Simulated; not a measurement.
# From critical pressure p_c back to temperature T

Model: silicon, its oxide and volatile SiO: active and passive oxidation, oxide removal in vacuum and hydrogen. Computed by a small Python program. Command: `OMP_NUM_THREADS=1 python calculate.py 3003191 3003192 out.jsonl sioeq inv`. One thread of a shared host (Intel(R) Xeon(R) Processor @ 2.30GHz), about 0.01 s of CPU time with the checks.

Ideal gases, pure solids, standard pressure 1e5 Pa; N_Si = 49.9 atoms/nm^3, N_ox = 22.1 SiO2/nm^3, masses SiO 44.085 u and O2 31.998 u.

Inputs (values chosen for the exercise, modelled on the Si-O-H system):
```
quantity                              value       unit
dH of Si + SiO2 -> 2 SiO(g)           698.5     kJ/mol
dS of Si + SiO2 -> 2 SiO(g)             329  J/(mol K)
total pressure p                          1         Pa
oxidant fraction y                      140        ppm
sticking coefficient s                0.054          -
evaporation coefficient alpha of SiO  0.071          -
```

Ambient: O2 at low pressure (molecular flow).

Constants: R = 8.314462618 J/(mol K); u = 1.6605390666e-27 kg; k_B = 1.380649e-23 J/K.

Method:
- At the Si/SiO2 contact p_eq(SiO) = 1e5 Pa x exp[-(dH - T dS)/(2 R T)].
- Molecular flow: each O2 that sticks makes two SiO. The surface stays bare (active) while 2 s p_ox/sqrt(M_O2) < alpha p_eq/sqrt(M_SiO), so p_c = alpha p_eq sqrt(M_O2/M_SiO)/(2 s). Etch rate when active = 2 s x flux of O2/N_Si.
- p_ox = y p.

Question. A run gave the result below. Find the temperature T, known to lie between 1400 and 1600 K.

critical pressure p_c = 62.33571 Pa

Answer.

Each step takes the trial c = (a f_b - b f_a)/(f_b - f_a), f being the result less the target and a, b, c the logarithms of the listed values; c replaces end b, the old b replaces a if the sign of f changed, and otherwise f_a is halved.

Scan of the range:
```
temperature T (K)  critical pressure p_c (Pa)
1400                                   2.0430
1430                                   3.8338
1460                                   7.0106
1500                                  15.0992
1530                                  26.1468
1560                                  44.3315
1600                                  86.9083
```

False position (Illinois rule, in the logarithm of the input) inside the bracket:
```
step    end a    end b    trial  critical pressure p_c (Pa)
1     1560.00  1600.00  1576.79                     59.0527
2     1600.00  1576.79  1579.51                     61.8225
3     1600.00  1579.51  1580.33                     62.6778
4     1579.51  1580.33  1580.00                     62.3344
5     1580.33  1580.00  1580.00                     62.3357
6     1580.33  1580.00  1580.00                     62.3357
7     1580.00  1580.00  1580.00                     62.3357
```

Critical pressure p_c rises at every point of a 13-point scan of the range (every second point is shown), so one value fits; it is bracketed by 1560 and 1600. Answer: temperature T = 1580 K.

Caution: above about 1 Pa the flow is no longer molecular.
